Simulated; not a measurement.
MOS capacitor with interface traps: C-V stretch-out, conductance peak and subthreshold swing. Changing the band bending towards depletion psi. Computed by a small Python program. Command: `OMP_NUM_THREADS=1 python calculate.py 3012484 3012485 out.jsonl mostraps sweep`. One thread of a shared host (Intel(R) Xeon(R) Processor @ 2.30GHz), about 0.01 s of CPU time with the checks.

Energies at the interface are counted from the valence band. psi > 0 means bending towards depletion, so the surface potential is +psi. Boltzmann statistics, full ionisation, no quantum confinement. Traps are neutral when filled up to E_n, with a sharp (zero-temperature) occupation.

Inputs (values chosen for the exercise, modelled on silicon, with an insulator like Al2O3):
```
quantity                            value         unit
gap E_g                              1.13           eV
electron mass m_e                   0.324          m_0
valleys M_c                             6            -
hole mass m_h                       0.813          m_0
dielectric constant eps_s            12.1            -
doping N                          3.5e+17        cm^-3
insulator constant eps_ox            8.75            -
insulator thickness t_ox               32           nm
work-function difference phi_ms      0.21            V
fixed charge N_f                 -1.8e+11        cm^-2
trap density D_0                  3.4e+12  cm^-2 eV^-1
neutrality level E_n                0.696           eV
capture cross-section sigma         4e-15         cm^2
temperature T                         300            K
edge density D_1                  3.3e+13  cm^-2 eV^-1
tail width w                        0.075           eV
```

Substrate: p-type. Trap spectrum: U-shaped.

Constants: m_0 = 9.1093837015e-31 kg; k_B = 1.380649e-23 J/K; h = 6.62607015e-34 J s; k_B = 8.617333262e-05 eV/K; eps_0 = 8.8541878128e-12 F/m; e = 1.602176634e-19 C.

Method:
- N_c = 2 M_c (2 pi m_e k_B T/h^2)^(3/2) and N_v = 2 (2 pi m_h k_B T/h^2)^(3/2), masses in units of m_0.
- n_i = sqrt(N_c N_v) exp(-E_g/2 k_B T); E_F = k_B T ln(N_v/N); phi_B = (k_B T/e) ln(N/n_i); L_D = sqrt(eps_s eps_0 k_B T/(e^2 N)); C_ox = eps_ox eps_0/t_ox.
- With u = psi/k_B T and r = (n_i/N)^2: F = sqrt(exp(-u) + u - 1 + r (exp(u) - u - 1)); Q_s = -sign(u) sqrt(2) eps_s eps_0 (k_B T/e) F/L_D; C_s = (eps_s eps_0/(sqrt(2) L_D)) |1 - exp(-u) + r (exp(u) - 1)|/F; at high frequency, below strong inversion, the terms in r are dropped.
- D(E) = D_0 + D_1 [exp(-E/w) + exp(-(E_g - E)/w)].
- E_F at the interface is E_s = E_F + psi; Q_it = -e int from E_n to E_s of D(E) dE; C_it = e D(E_s) (per volt); V_G = phi_ms + psi - (Q_s + Q_it + e N_f)/C_ox.
- C_LF = [1/C_ox + 1/(C_s + C_it)]^-1; C_HF = [1/C_ox + 1/C_s(HF)]^-1; high-low estimate D = [(1/C_LF - 1/C_ox)^-1 - (1/C_HF - 1/C_ox)^-1]/e; stretch-out |dV_G/d psi| = 1 + (C_s + C_it)/C_ox; swing factor at this bending (the subthreshold swing when psi lies between phi_B and 2 phi_B) S = ln(10) (k_B T/e)(1 + (C_s(HF) + C_it)/C_ox).
- v = sqrt(3 k_B T/m) with the majority mass; surface density n_s = N exp(-psi/k_B T); tau = 1/(sigma v n_s); for a continuum of levels G_p/omega = C_it ln(1 + omega^2 tau^2)/(2 omega tau), which peaks at omega tau = 1.98, the frequency 1.98/(2 pi tau); potential fluctuations are left out.

One run for each value; columns: (1) band bending towards depletion psi (V); (2) peak frequency (Hz); (3) C_HF (microF/cm^2); (4) high-low estimate of D (cm^-2 eV^-1); (5) D(E_s) (cm^-2 eV^-1); (6) gate voltage V_G (V):
```
(1)         (2)     (3)        (4)        (5)     (6)
0.06  5.611e+08  0.1867  7.184e+12  7.184e+12  -0.730
0.14  2.541e+07  0.1642  4.703e+12  4.703e+12  -0.137
0.22  1.151e+06  0.1499  3.849e+12  3.849e+12   0.312
0.38  2.362e+03  0.1322  3.459e+12  3.459e+12   1.073
0.46  1.070e+02  0.1261  3.435e+12  3.435e+12   1.427
0.54  4.846e+00  0.1210  3.456e+12  3.456e+12   1.772
0.62  2.195e-01  0.1166  3.546e+12  3.546e+12   2.114
0.70  9.943e-03  0.1128  3.820e+12  3.819e+12   2.460
```

Give the missing row, band bending towards depletion psi (V) = 0.30.

Computed row; columns: (1) band bending towards depletion psi (V); (2) peak frequency (Hz); (3) C_HF (microF/cm^2); (4) high-low estimate of D (cm^-2 eV^-1); (5) D(E_s) (cm^-2 eV^-1); (6) gate voltage V_G (V):
```
(1)         (2)     (3)        (4)        (5)    (6)
0.30  5.214e+04  0.1398  3.556e+12  3.556e+12  0.706
```

Interpolating between the two neighbouring rows (the first column on a logarithmic scale, the others too where they are positive) misses most in peak frequency (Hz), by 34 %. Over the rows, peak frequency (Hz) falls from 5.61e8 to 0.00994 (exponent d ln y / d ln x -3.7 between the first rows and -25 between the last); C_HF (microF/cm^2) falls from 0.187 to 0.113 (exponent d ln y / d ln x -0.15 between the first rows and -0.27 between the last); high-low estimate of D (cm^-2 eV^-1) goes from 7.18e12 through a minimum among these rows, 3.44e12 at 0.460, to 3.82e12. The peak frequency falls by a decade for every 60 mV of bending, so a window of four decades probes about 0.24 eV of the gap at this temperature.

Caution (rows 0.460, 0.540, 0.620, 0.700): near and beyond midgap the traps also exchange with the minority band, so this majority-carrier time constant and peak do not apply.

Extremes, crossings and ranges named in words are read from the listed rows.
